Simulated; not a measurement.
Sublimation growth of silicon carbide: vapour species, transport through an inert gas, growth rate and heat balance. Changing the gap L. Computed by a small Python program. Command: `OMP_NUM_THREADS=1 python calculate.py 3120366 3120367 out.jsonl pvt sweep`. One thread of a shared host (Intel(R) Xeon(R) Processor @ 2.30GHz), about 0.01 s of CPU time with the checks.

One-dimensional transport from source to seed; both surfaces are in equilibrium with SiC and carbon. Silicon is in excess in the vapour, so the carbon flux sets the growth. Molar volume of SiC 12.47 cm^3/mol; masses 28.09, 68.18 and 52.11 g/mol for Si, Si2C and SiC2.

Inputs (values chosen for the exercise, of the order of those over SiC in contact with graphite):
```
quantity,value,unit
A(Si),12.81,-
B(Si),27480,K
A(Si2C),14.86,-
B(Si2C),34220,K
A(SiC2),15.15,-
B(SiC2),34090,K
seed temperature T,2330,K
source less seed temperature,25,K
inert gas pressure p,15000,Pa
diffusivity at 273 K and 1e5 Pa,0.099,cm^2/s
temperature exponent of D,1.75,-
sticking coefficient alpha,1,-
boule length,3.5,cm
```

Constants: k_B = 1.380649e-23 J/K; u = 1.6605390666e-27 kg; N_A = 6.02214076e+23 1/mol.

Method:
- log10(p_i/Pa) = A_i - B_i/T.
- D = D0 (T_m/273)^n (1e5/p) at the mean temperature T_m. Flux of species i: J_i = (p_source - p_seed)/(R_d + R_i), R_d = k_B T_m L/D, R_i = 2 sqrt(2 pi m_i k_B T_m)/alpha for the two surfaces. Growth rate = (J_Si2C + 2 J_SiC2) V_m/N_A.
- Excess silicon = (J_Si + 2 J_Si2C + J_SiC2)/(J_Si2C + 2 J_SiC2) - 1.

One run for each value:
```
gap L (cm),growth rate (mm/h),R_d/R_i for SiC2
0.05,0.043534,21.5
0.11,0.020293,47.2
0.23,0.009814,98.8
0.48,0.004728,206.2
1.00,0.002275,429.5
2.20,0.001036,944.9
4.70,0.000485,2018.7
10.00,0.000228,4295.1
```

Over the rows, growth rate (mm/h) falls from 0.0435 to 2.28e-4 (exponent d ln y / d ln x about -0.99 throughout); R_d/R_i for SiC2 rises from 21.5 to 4300 (exponent d ln y / d ln x about 1.0 throughout). The exponent of growth rate stays between -1.00 and -0.97, near -1: diffusion through the gas.
